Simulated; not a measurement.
# X-ray photoelectron analysis of a thin oxide on a semiconductor: attenuation lengths, thickness, angle series and band offsets, step by step

A worked calculation. Computed by a small Python program that keeps every step. Command: `OMP_NUM_THREADS=1 python calculate.py 3112868 3112869 out.jsonl xps walk`. One thread of a shared host (Intel(R) Xeon(R) Processor @ 2.30GHz), about 0.01 s of CPU time with the checks. Intermediate numbers are printed to about 7 digits and carried at full precision; extremes and crossings named in words are read from the listed rows.

The same element is seen in the oxide and in the substrate, at nearly the same kinetic energy; films are flat and uniform, and the work function is ignored.

Inputs (values chosen for the exercise, modelled on SiO2 on 4H-SiC): photon energy = 2000 eV; binding energy of the core level = 100.5 eV; oxide density = 2.18 g/cm^3; oxide formula mass = 60.08 g/mol; valence electrons per oxide formula = 16; oxide gap = 9.01 eV; substrate density = 3.21 g/cm^3; substrate formula mass = 40.1 g/mol; valence electrons per substrate formula = 8; substrate gap = 3.26 eV; oxide thickness d = 7 nm; emission angle from the normal = 0 degrees; attenuation length over inelastic mean free path = 0.89; carbon overlayer = 0.32 nm; counts in the two peaks together = 900000; valence band offset used to make the data = 2.87 eV; core level less valence band top, substrate = 98.97 eV; core level less valence band top, thick oxide = 98.61 eV; field in the oxide = 0.98 MV/cm.

## Inelastic mean free paths

TPP-2M: lambda = E/(E_p^2 [b ln(c E) - C/E + D/E^2]) in angstrom, E_p = 28.8 sqrt(N_v rho/M), b = -0.10 + 0.944/sqrt(E_p^2 + E_g^2) + 0.069 rho^0.1, c = 0.191/sqrt(rho), U = N_v rho/M, C = 1.97 - 0.91 U, D = 53.4 - 20.8 U, with E = photon energy less binding energy in eV. Attenuation length L = factor x lambda.

kinetic energy E = 1899.5 eV

Terms:
```
layer      E_p (eV)           b          c  lambda (nm)
oxide      21.94400  0.01438721  0.1293615     5.028702
substrate  23.04718  0.01809107  0.1066058     3.750149
```

L in the oxide = 4.475545 nm

L in the substrate = 3.337633 nm

## Peak ratio

R_0 = (rho_o/M_o) L_o/((rho_s/M_s) L_s); peak ratio R = I_ox/I_sub = R_0 [exp(d/(L_o cos theta)) - 1]; hence d = L_o cos theta ln(1 + R/R_0). A carbon layer weakens both peaks alike, by exp(-d_C/(L_o cos theta)) if its L is taken equal to L_o. This R_0 leaves out intrinsic losses from the substrate peak, so calibrated values can be larger.

R_0 = 0.6078176

d/(L_o cos theta) = 1.564055

ratio R = 2.296432

oxide share of the counts = 0.6966417

attenuation by carbon = 0.9309966

depth 3 L_o cos theta = 13.42664 nm

## Error budget of the thickness

With x = d/(L_o cos theta): d ln d/d ln R = (1 - exp(-x))/x = -d ln d/d ln R_0; counting error of R = 1/sqrt(N f (1 - f)), f the oxide share, which times the sensitivity gives that of d; an angle error adds tan(theta) d theta; d is proportional to L_o at fixed R_0. Assumed errors: 5 % in R_0, 1 degree, 5 % in L_o.

sensitivity to R = 0.5055540

counting error of d = 0.1159214 %

R_0 = 2.527770 %

angle = 0 %

L_o = 5 %

The attenuation length is the largest of these terms.

## Angle series: uniform film or islands?

Islands: half of the surface carries 2 d and half none, R = R_0 (1/2)(1 - t)/(1/2 + t/2) with t = exp(-2 d/(L_o cos theta)); the apparent thickness is read with the uniform formula.

Against the angle:
```
theta (degrees)  R, uniform  R, islands  apparent d, islands (nm)
0                    2.2964   0.5568066                  2.910352
20                   2.6031   0.5657639                  2.767059
35                   3.4942   0.5817007                  2.461560
45                   4.9435   0.5934168                  2.155881
55                   8.6824   0.6026363                  1.768391
65                  23.9982   0.6070763                  1.309897
75                 255.3891   0.6078108                  0.802905
```

A uniform film gives d = 7 nm at every angle. The island film of the same volume reads 2.91 nm at normal emission and 0.803 nm at 75 degrees; its ratio cannot pass R_0, since the bare half always shows the substrate.

## Band offsets by core levels

Valence band offset = (E_core - E_v)(substrate) - (E_core - E_v)(oxide) + (core level separation at the interface, oxide less substrate). The separation is made here from the given offset; a uniform field F that raises the binding energy towards the surface shifts the oxide peak by e F <z>, <z> = d/(1 - exp(-x)) - d/x, x = d/(L_o cos theta), being the mean distance from the interface. Conduction band offset = oxide gap - substrate gap - valence band offset.

separation without field = 2.51 eV

<z> = 4.377209 nm

separation with field = 2.938967 eV

apparent valence band offset = 3.298967 eV

true conduction band offset = 2.88 eV

apparent conduction band offset = 2.451033 eV

The field biases both offsets by 0.43 eV, in opposite directions.

Checks made by the program: thickness recovered (relative difference below 1e-10).
